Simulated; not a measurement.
Worked calculation: hydrogen passivation and dissociation of interface defects with a spread of activation energies. Computed by a small Python program that keeps every step. Command: `OMP_NUM_THREADS=1 python calculate.py 3030281 3030282 out.jsonl passivation walk`. One thread of a shared host (Intel(R) Xeon(R) Processor @ 2.30GHz), about 0.01 s of CPU time with the checks. Intermediate numbers are printed to about 6 digits and carried at full precision; extremes and crossings named in words are read from the listed rows.

Active defects P react as P + H2 -> HP + H and HP -> P + H; released atomic hydrogen is removed. All defects start active. Activation energies are normally distributed, independently for the two reactions.

Inputs (values chosen for the exercise, close to those used for dangling bonds at Si/SiO2):

| quantity | value | unit |
|---|---|---|
| defect density N_0 | 2.2e+12 | cm^-2 |
| mean passivation energy E_f | 1.43 | eV |
| spread s_f | 0.092 | eV |
| prefactor k_f0 | 4.4e-08 | cm^3/s |
| mean dissociation energy E_d | 2.62 | eV |
| spread s_d | 0.061 | eV |
| prefactor k_d0 | 1.8e+13 | 1/s |
| dissolved hydrogen [H2] | 3.7e+17 | cm^-3 |
| anneal temperature T | 600 | K |
| anneal time t | 1300 | s |

Ambient: hydrogen.

Constants: k_B = 8.617333262e-05 eV/K.

## Sites at the mean energies

a = k_f0 [H2] exp(-E_f/k_B T), b = k_d0 exp(-E_d/k_B T); the active share of one kind of site is b/(a + b) + (a/(a + b)) exp(-(a + b) t).

passivation rate a = 0.0158556 1/s

dissociation rate b = 1.77109e-09 1/s

active share, single energy = 1.12819e-07

steady active share, single energy = 1.11701e-07

## A five-point average

Gauss-Hermite nodes for a unit normal variable, z = 0, +/-1.355626, +/-2.856970 with weights 0.533333, 0.222076, 0.011257; E_f + s_f z is varied at the mean E_d.

Nodes:

| z | weight | energy (eV) | rate (1/s) | active share |
|---|---|---|---|---|
| -2.856970 | 0.011257 | 1.16716 | 2.55830e+00 | 6.92291e-10 |
| -1.355626 | 0.222076 | 1.30528 | 1.76915e-01 | 1.00110e-08 |
| 0.000000 | 0.533333 | 1.43000 | 1.58556e-02 | 1.12819e-07 |
| 1.355626 | 0.222076 | 1.55472 | 1.42102e-03 | 1.57658e-01 |
| 2.856970 | 0.011257 | 1.69284 | 9.82684e-05 | 8.80074e-01 |

active share, five points = 0.0449191

Caution: the spread exceeds 1.3 k_B T, so the integrand is step-like and five points are a rough average.

## Average over the spread

Full average: z from -5 to 5 in steps of 0.125 with normalised weights exp(-z^2/2), energy = mean + spread x z, over both energies.

active share = 0.0436890

active defects = 9.61157e+10 cm^-2

The spread changes the active share from 1.13e-7 to 0.0437: sites that passivate slowly or dissociate easily weigh most in the average.

## Isochronal anneals

The formulas are those given above.

Same time, other temperatures:

| T (K) | a (1/s) | b (1/s) | active share, single energy | active share, spread |
|---|---|---|---|---|
| 450 | 1.57166e-06 | 8.17643e-17 | 9.97959e-01 | 9.78270e-01 |
| 525 | 3.04971e-04 | 1.27168e-12 | 6.72696e-01 | 5.68111e-01 |
| 600 | 1.58556e-02 | 1.77109e-09 | 1.12819e-07 | 4.36890e-02 |
| 675 | 3.42603e-01 | 4.93704e-07 | 1.44104e-06 | 1.67741e-04 |
| 750 | 4.00385e+00 | 4.46321e-05 | 1.11472e-05 | 4.78896e-05 |
| 825 | 2.99253e+01 | 1.77893e-03 | 5.94421e-05 | 1.97995e-04 |
| 900 | 1.59958e+02 | 3.83635e-02 | 2.39777e-04 | 6.57166e-04 |
| 975 | 6.60663e+02 | 5.15803e-01 | 7.80127e-04 | 1.83228e-03 |
| 1050 | 2.22821e+03 | 4.78438e+00 | 2.14258e-03 | 4.43494e-03 |
| 1125 | 6.39052e+03 | 3.29753e+01 | 5.13355e-03 | 9.54618e-03 |

The active share is lowest, 4.79e-5, at 750 K of those listed: below, passivation is too slow for this time, and above, dissociation competes. A single energy would promise 1.13e-7 (at 600 K), so among these rows the spread raises the floor by a factor 420.

## Isothermal kinetics

Times are decades about 1/(a + b) of the mean site. The last column is the part of the change still to come; rows stop once it is below 1e-5.

Against time:

| t (s) | active share, single energy | active share, spread | unreacted part |
|---|---|---|---|
| 0.06 | 9.99049e-01 | 9.95556e-01 | 9.95556e-01 |
| 0.6 | 9.90532e-01 | 9.63250e-01 | 9.63250e-01 |
| 6 | 9.09251e-01 | 7.98315e-01 | 7.98315e-01 |
| 60 | 3.86224e-01 | 4.15254e-01 | 4.15254e-01 |
| 600 | 7.39695e-05 | 9.23949e-02 | 9.23939e-02 |
| 6000 | 1.11701e-07 | 6.59936e-03 | 6.59827e-03 |
| 60000 | 1.11701e-07 | 1.28246e-04 | 1.27155e-04 |

A single energy finishes within about two decades of time. With the spread the unreacted part is 0.96 at 0.6 s and still 0.092 at 600 s, where one energy leaves 7.4e-5: a width of s/k_B T = 1.78 in ln(rate) stretches the decay markedly.

Checks made by the program: the average on a grid twice as fine (relative difference 8e-07).
